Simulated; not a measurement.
Transient enhanced diffusion after implantation: plus-n interstitials, dissolving clusters and loss to the surface. Inputs raised by 10 %, one at a time. Computed by a small Python program. Command: `OMP_NUM_THREADS=1 python calculate.py 3017398 3017399 out.jsonl ted sens`. One thread of a shared host (Intel(R) Xeon(R) Processor @ 2.30GHz), about 0.01 s of CPU time with the checks.

The implant leaves n Q interstitials in clusters at depth R_p. While clusters last they hold the free interstitials at a supersaturation S = C_I/C_I*; interstitials drain to the surface, and the part f_I of the dopant diffusion that uses interstitials speeds up in proportion to S.

Inputs (values chosen for the exercise, modelled on boron in silicon):

| quantity | value | unit |
|---|---|---|
| dopant prefactor D0 | 0.806 | cm^2/s |
| dopant activation energy E | 3.53 | eV |
| interstitial share f_I of the diffusion | 1 | - |
| prefactor of D_I C_I* | 1.7e+26 | 1/(cm s) |
| activation energy of D_I C_I* | 4.99 | eV |
| prefactor S0 of the supersaturation | 0.00015 | - |
| energy E_S of the supersaturation | 1.65 | eV |
| implant dose Q | 4.9e+13 | 1/cm^2 |
| interstitials kept per ion n | 1.5 | - |
| depth of the damage R_p | 33 | nm |
| surface recombination length L_s | 5.5 | nm |
| starting width of the dopant profile sigma_0 | 10 | nm |
| anneal (peak) temperature T | 825 | C |
| hold time t | 95 | s |

Anneal: isothermal.

Constants: k_B = 8.617333262e-05 eV/K.

Method:
- D* = D0 exp(-E/(k_B T)); D_I C_I* = P0 exp(-E_I/(k_B T)); S = 1 + S0 exp(E_S/(k_B T)); flux to the surface J = D_I C_I* (S - 1)/(R_p + L_s); D/D* = f_I S + (1 - f_I)/S, taking vacancies as depleted to 1/S. 1 nm = 1e-7 cm.
- Temperatures in kelvin are T(C) + 273.15.
- The clusters last tau = n Q/J. If they dissolve fully at this T, the extra budget is (D/D* - 1) D* tau.
- Isothermal: T is constant for the time t. Integrate dN/dt = -J while N > 0 from N = n Q, and d(Dt)/dt = D* (D/D*) while N > 0, D* afterwards; sigma^2 = sigma_0^2 + 2 (Dt).

Runs:

| input moved | from | to | budget (Dt) with the transient (cm^2) | final width sigma (nm) | duration tau (s) | enhancement D/D* |
|---|---|---|---|---|---|---|
| base run | - | - | 6.736e-12 | 38.04 | 23.64 | 5605 |
| prefactor of D_I C_I* (1/(cm s)) | 1.7e+26 | 1.87e+26 | 6.124e-12 | 36.40 | 21.49 | 5605 |
| prefactor S0 of the supersaturation | 0.00015 | 0.000165 | 6.736e-12 | 38.04 | 21.49 | 6165 |
| depth of the damage R_p (nm) | 33 | 36.3 | 7.312e-12 | 39.53 | 25.66 | 5605 |
| surface recombination length L_s (nm) | 5.5 | 6.05 | 6.832e-12 | 38.29 | 23.97 | 5605 |
| hold time t (s) | 95 | 104.5 | 6.736e-12 | 38.04 | 23.64 | 5605 |
| starting width of the dopant profile sigma_0 (nm) | 10 | 11 | 6.736e-12 | 38.32 | 23.64 | 5605 |

Exponents ln(y'/y) / ln(x'/x):

| input | budget (Dt) with the transient | final width sigma | duration tau | enhancement D/D* |
|---|---|---|---|---|
| prefactor of D_I C_I* | -0.999 | -0.464 | -1.000 | 0 |
| prefactor S0 of the supersaturation | 0.000 | 0.000 | -1.000 | 1 |
| depth of the damage R_p | 0.862 | 0.402 | 0.863 | 0 |
| surface recombination length L_s | 0.149 | 0.069 | 0.149 | 0 |
| hold time t | 0.001 | 0.000 | 0.000 | 0 |
| starting width of the dopant profile sigma_0 | 0.000 | 0.076 | 0.000 | 0 |

To which inputs is each result most sensitive?

Among the inputs moved here: budget (Dt) with the transient answers most in size to prefactor of D_I C_I* (exponent -0.999), next to depth of the damage R_p (+0.862); its exponent is below 0.0005 for prefactor S0 of the supersaturation, starting width of the dopant profile sigma_0. Its exponent +0.001 in hold time t: the transient is over and equilibrium diffusion adds little. Final width sigma answers most in size to prefactor of D_I C_I* (exponent -0.464), next to depth of the damage R_p (+0.402); its exponent is below 0.0005 for prefactor S0 of the supersaturation, hold time t. Duration tau answers most in size to prefactor of D_I C_I* (exponent -1.000), and about equally to prefactor S0 of the supersaturation (-1.000); its exponent is below 0.0005 for hold time t, starting width of the dopant profile sigma_0. Its exponent -1.000 in prefactor S0 of the supersaturation: the flux follows S. enhancement D/D* answers most in size to prefactor S0 of the supersaturation (exponent +1.000); its exponent is below 0.0005 for prefactor of D_I C_I*, depth of the damage R_p, surface recombination length L_s, hold time t, starting width of the dopant profile sigma_0.

Caution (all rows): a constant S is a simplification: real clusters ripen, so S falls during the anneal; extrinsic diffusion, dopant clustering and the effect of the surface on the dopant profile are ignored.
